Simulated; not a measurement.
# Changing the growth condition x

Model: formation energy of a charged point defect from supercell energies. Computed by a small Python program. Command: `OMP_NUM_THREADS=1 python calculate.py 3021988 3021989 out.jsonl formation sweep`. One thread of a shared host (Intel(R) Xeon(R) Processor @ 2.30GHz), about 0.01 s of CPU time with the checks.

The host is a compound AB. Making the defect adds n_A = 0, n_B = -1 atoms to the cell. All total energies are inputs. E_F is counted from the valence-band maximum (VBM); x = 0 is A-rich and x = 1 B-rich growth.

Inputs (values chosen for the exercise, with gap and screening modelled on ZnO): E_VBM of the host cell = 1 eV; potential alignment dV = 0.062 eV; dielectric constant eps = 8.46; cell length L = 17.2 angstrom; mu_B of the pure element = -2.692 eV; formation enthalpy dH of AB = -1.12 eV; Fermi level E_F = 2.61 eV; temperature T = 600 K; site density N_s = 3.4e+22 cm^-3.

Defect: vacancy of B. Supercell lattice: bcc.

charge states q: [1, 0, -1, -2]

E(defect, q) - E(host), in the order of q (eV): [4.693, 6.838, 10.459, 14.057]

Constants: e^2/(4 pi eps_0) = 14.39964548 eV angstrom; k_B = 8.617333262e-05 eV/K.

Method:
- dmu_A = x dH and dmu_B = (1 - x) dH, so that dmu_A + dmu_B = dH; mu = mu(element) + dmu.
- The reservoir term is sum n_i mu_i.
- Image-charge correction of a point charge in a neutralising background: E_corr = q^2 alpha e^2/(4 pi eps_0) / (2 eps L), alpha = 2.888462 for a bcc array with L the cube root of the volume.
- E_f(q, E_F) = [E(defect, q) - E(host)] - sum n_i mu_i + q (E_VBM + dV + E_F) + E_corr(q).
- E_f(q, E_F) = E_f(q, 0) + q E_F.
- c_q = N_s exp(-E_f(q, E_F)/k_B T), with all degeneracy factors one and no vibrational entropy.

One run for each value:
```
growth condition x  lowest formation energy (eV)  total concentration (cm^-3)  sum n_i mu_i (eV)
0.000                                      3.026                   1.5208e-03              3.812
0.125                                      3.166                   1.0142e-04              3.672
0.250                                      3.306                   6.7637e-06              3.532
0.375                                      3.446                   4.5106e-07              3.392
0.500                                      3.586                   3.0081e-08              3.252
0.625                                      3.726                   2.0060e-09              3.112
0.750                                      3.866                   1.3378e-10              2.972
0.875                                      4.006                   8.9216e-12              2.832
1.000                                      4.146                   5.9497e-13              2.692
```

What does the table show, and why?

Over the rows, lowest formation energy (eV) rises from 3.03 to 4.15; total concentration (cm^-3) falls from 0.00152 to 5.95e-13; sum n_i mu_i (eV) falls from 3.81 to 2.69. E_f is linear in x, with slope +1.120 eV.

Extremes, crossings and ranges named in words are read from the listed rows.
